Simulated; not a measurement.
Changing the pull rate V: crystal pulling from the melt: segregation, interface stability, heat balance and point-defect regime. Computed by a small Python program. Command: `OMP_NUM_THREADS=1 python calculate.py 3003943 3003944 out.jsonl pull sweep`. One thread of a shared host (Intel(R) Xeon(R) Processor @ 2.30GHz), about 0.02 s of CPU time with the checks.

A dilute solute; steady pulling with a flat interface unless it is found unstable.

Inputs (values chosen for the exercise, modelled on carbon in silicon):
```
quantity                         value          unit
equilibrium coefficient k0       0.067             -
initial melt concentration C0  1.3e+18        1/cm^3
diffusivity in the melt D      0.00037        cm^2/s
kinematic viscosity nu          0.0027        cm^2/s
crystal rotation                    15           rpm
gradient in the melt G_L           7.5          K/cm
solid conductivity k_S            22.2       W/(m K)
melt conductivity k_L             57.3       W/(m K)
latent heat per volume L          4180        J/cm^3
melting point T_m                 1685             K
interface energy gamma            0.35         J/m^2
frozen fraction g                 0.76             -
critical ratio xi_c               0.13  mm^2/(min K)
```

Loss from the melt surface: none.

Constants: k_B = 1.380649e-23 J/K.

Method:
- delta = 1.61 D^(1/3) nu^(1/6) omega^(-1/2), omega = 2 pi rpm/60; k_eff = k0/[k0 + (1 - k0) exp(-V delta/D)] (Burton, Prim and Slichter); the melt at the interface is enriched by k_eff/k0.
- Axial profile: C_s = k_eff C0 (1 - g)^(k_eff - 1); bulk melt C_L = C_s/k_eff. Usable fraction: the g at which C_s has changed by 30 % from its first value (0.99 at most).
- k_S G_S = k_L G_L + L V; the largest rate for this G_S, with G_L = 0, is k_S G_S/L. Voronkov: the crystal grows vacancy-rich if V/G_S > xi_c and interstitial-rich if below; at fixed G_L the neutral rate solves V = xi_c G_S(V).
- Liquidus slope per concentration (van 't Hoff): |m| = k_B T_m^2 (1 - k0)/L. Solute gradient at the interface: G_C = (V/D) C_s (1 - k0)/k0. Constitutional supercooling sets in when |m| G_C > G_L. Critical C_s from the equality.
- Mullins-Sekerka for a thick solute layer: a ripple of wave number w grows if S(w) = -Gam w^2 - G* + |m| G_C (w* - V/D)/(w* - (1 - k0) V/D) > 0, Gam = gamma T_m/L, G* = (k_S G_S + k_L G_L)/(k_S + k_L), w* = V/(2D) + sqrt((V/(2D))^2 + w^2).
- The critical C_s is that at which the maximum of S over w is zero.

One run for each value; columns: (1) pull rate V (mm/min); (2) k_eff; (3) V/G_S (mm^2/(min K)); (4) critical C_s (1/cm^3); (5) critical C_s, Mullins-Sekerka (1/cm^3); (6) gradient in the solid G_S (K/cm):
```
(1)       (2)      (3)         (4)         (5)     (6)
0.10  0.06798  0.04445  1.3665e+20  2.1337e+20   22.50
0.15  0.06847  0.06233  9.1102e+19  1.4767e+20   24.07
0.23  0.06926  0.08654  5.9414e+19  1.0195e+20   26.58
0.36  0.07057  0.11743  3.7959e+19  7.0995e+19   30.66
0.55  0.07253  0.15020  2.4846e+19  5.2074e+19   36.62
0.84  0.07561  0.18373  1.6268e+19  3.9698e+19   45.72
1.30  0.08075  0.21611  1.0512e+19  3.1399e+19   60.15
2.00  0.08918  0.24354  6.8326e+18  2.6103e+19   82.12
3.00  0.10260  0.26431  4.5551e+18  2.2835e+19  113.50
```

Over the rows, k_eff rises from 0.0680 to 0.103 (exponent d ln y / d ln x 0.018 between the first rows and 0.35 between the last); V/G_S (mm^2/(min K)) rises from 0.0445 to 0.264 (exponent d ln y / d ln x 0.83 between the first rows and 0.20 between the last); critical C_s (1/cm^3) falls from 1.37e20 to 4.56e18 (exponent d ln y / d ln x about -1.00 throughout). The exponent of critical C_s stays at -1: G_C is proportional to V. V/G_S grows more slowly than V because latent heat steepens G_S; its ceiling is k_S/L = 0.319 mm^2/(min K). It passes xi_c between 0.360 and 0.550 mm/min.

Caution (all rows): carbon reaches its solubility in silicon, below 1e18 /cm^3, and precipitates as SiC before such limits matter. Caution (all rows): the onset wavelength exceeds the stirred boundary layer, so flow cuts off the solute field assumed in this theory.

Extremes, crossings and ranges named in words are read from the listed rows.
